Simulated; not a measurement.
Low-temperature mobility of a two-dimensional electron gas with static screening. From one set of inputs to another, one input at a time. Computed by a small Python program. Command: `OMP_NUM_THREADS=1 python calculate.py 3015511 3015512 out.jsonl twodeg ladder`. One thread of a shared host (Intel(R) Xeon(R) Processor @ 2.30GHz), about 0.06 s of CPU time with the checks.

One subband is filled, the gas is degenerate and scatters at the Fermi circle; one permittivity serves on both sides of the interface. All formulas are in SI units, masses times m_0. Piezoelectric and polar phonons are left out, and n_s is taken as set by a gate, independent of N_i.

The inputs printed are set A. Set A is modelled on a GaAs heterojunction; the values taken over come from a set modelled on a strained silicon well. Inputs not listed in the table keep their values of set A, so the rows need not describe a real material.

Inputs (values chosen for the exercise, modelled on a GaAs heterojunction): in-plane mass m = 0.0666 m_0; mass across the layer m_z = 0.0665 m_0; permittivity eps = 12.7; valley degeneracy g_v = 1; sheet density n_s = 1e+13 1/cm^2; depletion charge N_d = 3.2e+10 1/cm^2; roughness height Delta = 0.75 nm; correlation length Lambda = 8.3 nm; remote charge density N_i = 2.9e+11 1/cm^2; distance d of the charges from the interface = 49 nm; density rho = 5320 kg/m^3; sound velocity v_l = 5280 m/s; deformation potential D_A = 10 eV; temperature T = 10 K.

Wave function: Fang-Howard. Roughness spectrum: Gaussian.

Constants: m_0 = 9.1093837015e-31 kg; e = 1.602176634e-19 C; eps_0 = 8.8541878128e-12 F/m; hbar = 1.054571817e-34 J s; k_B = 1.380649e-23 J/K.

Method:
- k_F = sqrt(2 pi n_s/g_v); E_F = hbar^2 k_F^2/(2 m); q_TF = g_v m e^2/(2 pi eps eps_0 hbar^2); Fang-Howard parameter b = [12 m_z e^2 (N_d + 11 n_s/32)/(eps eps_0 hbar^2)]^(1/3), mean depth 3/b; effective field F = e (N_d + n_s/2)/(eps eps_0).
- Form factors with u = q/b: screening G(q) = [1 + 9u/8 + 3u^2/8]/(1 + u)^3, remote charge P(q) = exp(-q d)/(1 + u)^3. Dielectric function eps(q) = 1 + q_TF G(q)/q, with q = 2 k_F sin(theta/2).
- Roughness: <|U|^2> = (e F)^2 S(q), S = pi Delta^2 Lambda^2 exp(-q^2 Lambda^2/4).
- 1/tau_t = (m/(pi hbar^3)) int_0^pi (1 - cos theta) <|U|^2>/eps(q)^2 dtheta; the quantum rate 1/tau_q drops the factor (1 - cos theta); 200 Gauss-Legendre points in s with theta = pi s^2, s from 0 to 1; mu = e tau_t/m.
- Remote charges: <|U|^2> = N_i [e^2 P(q)/(2 eps eps_0 q)]^2.
- Unscreened deformation potential in equipartition: 1/tau = m D_A^2 k_B T I/(rho v_l^2 hbar^3), I = int |psi|^4 dz = 3 b/16 for the Fang-Howard function (used for both wave-function options); mu = e tau/m. Bloch-Grueneisen temperature T_BG = 2 hbar v_l k_F/k_B.
- At the Fermi circle the rates add, so 1/mu is the sum; sheet resistance 1/(n_s e mu); mean free path hbar k_F mu/e; the quantum time adds the rates 1/tau_q, with the isotropic acoustic rate e/(m mu).

Each row keeps all changes above it:
```
input moved                                           from       to  remote-charge mobility (cm^2/(V s))  Dingle ratio tau_t/tau_q  sheet resistance (ohm)
set A                                                    -        -                           1.1283e+09                    20.515                  18.620
remote charge density N_i (1/cm^2)                 2.9e+11  2.5e+11                           1.3089e+09                    20.484                  18.620
correlation length Lambda (nm)                         8.3      6.5                           1.3089e+09                    13.391                  28.682
mass across the layer m_z (m_0)                     0.0665    0.911                           1.2384e+09                    12.980                  25.046
sheet density n_s (1/cm^2)                           1e+13  9.5e+12                           1.1474e+09                    12.332                  25.840
in-plane mass m (m_0)                               0.0666    0.185                           9.6964e+08                     9.345                  96.053
roughness height Delta (nm)                           0.75     0.51                           9.6964e+08                     8.621                  48.933
distance d of the charges from the interface (nm)       49      5.4                           3.3179e+06                     9.074                  49.131
```

Remote-charge mobility goes from 1.13e9 to 3.32e6, a factor 0.00294 in all. The largest single move comes from distance d of the charges from the interface (a factor 0.00342). Dingle ratio tau_t/tau_q goes from 20.5 to 9.07, a factor 0.442 in all. The largest single move comes from correlation length Lambda (a factor 0.654), and distance d of the charges from the interface works against it (a factor 1.05). Sheet resistance goes from 18.6 to 49.1, a factor 2.64 in all. The largest single move comes from in-plane mass m (a factor 3.72), and roughness height Delta works against it (a factor 0.509). The single moves hold for this order of the switches; the total does not depend on the order.

Caution (rows set A, remote charge density N_i, correlation length Lambda, mass across the layer m_z, sheet density n_s): E_F exceeds 100 meV in a band of small mass, where non-parabolicity and upper valleys, left out here, matter. Caution (all rows): E_F exceeds 1.1 (hbar^2 e^2 F^2/2 m_z)^(1/3), of the order of the first subband spacing (1.75 times that in a triangular well, less with self-consistent band bending), so a second subband may fill. Caution (all rows): T is below the Bloch-Grueneisen temperature T_BG, so equipartition fails: the acoustic mobility is only a lower bound and the acoustic share of 1/mu is overstated.

Extremes, crossings and ranges named in words are read from the listed rows.
